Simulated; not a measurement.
From temperature above which the surface stays bare back to total pressure p: silicon, its oxide and volatile SiO: active and passive oxidation, oxide removal in vacuum and hydrogen. Computed by a small Python program. Command: `OMP_NUM_THREADS=1 python calculate.py 3006240 3006241 out.jsonl sioeq inv`. One thread of a shared host (Intel(R) Xeon(R) Processor @ 2.30GHz), about 0.01 s of CPU time with the checks.

Ideal gases, pure solids, standard pressure 1e5 Pa; N_Si = 49.9 atoms/nm^3, N_ox = 22.1 SiO2/nm^3, masses SiO 44.085 u and O2 31.998 u.

Inputs (values chosen for the exercise, modelled on the Si-O-H system): dH of Si + SiO2 -> 2 SiO(g) = 689.4 kJ/mol; dS of Si + SiO2 -> 2 SiO(g) = 336 J/(mol K); temperature T = 1360 K; oxidant fraction y = 2.2 ppm; gas diffusivity of the oxidant at 273 K and 1e5 Pa = 0.77 cm^2/s; diffusivity ratio D(SiO)/D(oxidant) = 0.73; boundary layer delta = 0.46 cm.

Ambient: H2O in hydrogen.

Constants: R = 8.314462618 J/(mol K); k_B = 1.380649e-23 J/K.

Method:
- At the Si/SiO2 contact p_eq(SiO) = 1e5 Pa x exp[-(dH - T dS)/(2 R T)].
- Wagner's model: across one boundary layer the oxidant flows in and SiO out, Si + H2O -> SiO + H2, so p_SiO(surface) = p_ox/ratio of diffusivities. Oxide forms when this reaches p_eq: p_c = [D(SiO)/D(ox)] p_eq. D = D0 (T/273)^1.75 (1e5/p); etch rate when active = D p_ox/(delta k_B T N_Si). The oxidant pressure at the surface is taken as zero.
- p_ox = y p.

Question. A run gave the result below. Find the total pressure p, known to lie between 810 and 1700 Pa.

temperature above which the surface stays bare = 1104.341 K

Answer.

Each step takes the trial c = (a f_b - b f_a)/(f_b - f_a), f being the result less the target and a, b, c the logarithms of the listed values; c replaces end b, the old b replaces a if the sign of f changed, and otherwise f_a is halved.

Scan of the range:
```
total pressure p (Pa)  temperature above which the surface stays bare (K)
810                                                               1098.69
917                                                               1102.31
1040                                                              1106.01
1170                                                              1109.50
1330                                                              1113.32
1500                                                              1116.93
1700                                                              1120.71
```

False position (Illinois rule, in the logarithm of the input) inside the bracket:
```
step    end a    end b    trial  temperature above which the surface stays bare (K)
1      917.00  1040.00  982.486                                             1104.34
2     1040.00   982.49  982.589                                             1104.34
3     1040.00   982.59  982.589                                             1104.34
4      982.59   982.59  982.589                                             1104.34
```

Temperature above which the surface stays bare rises at every point of a 13-point scan of the range (every second point is shown), so one value fits; it is bracketed by 917 and 1040. Answer: total pressure p = 982.6 Pa.
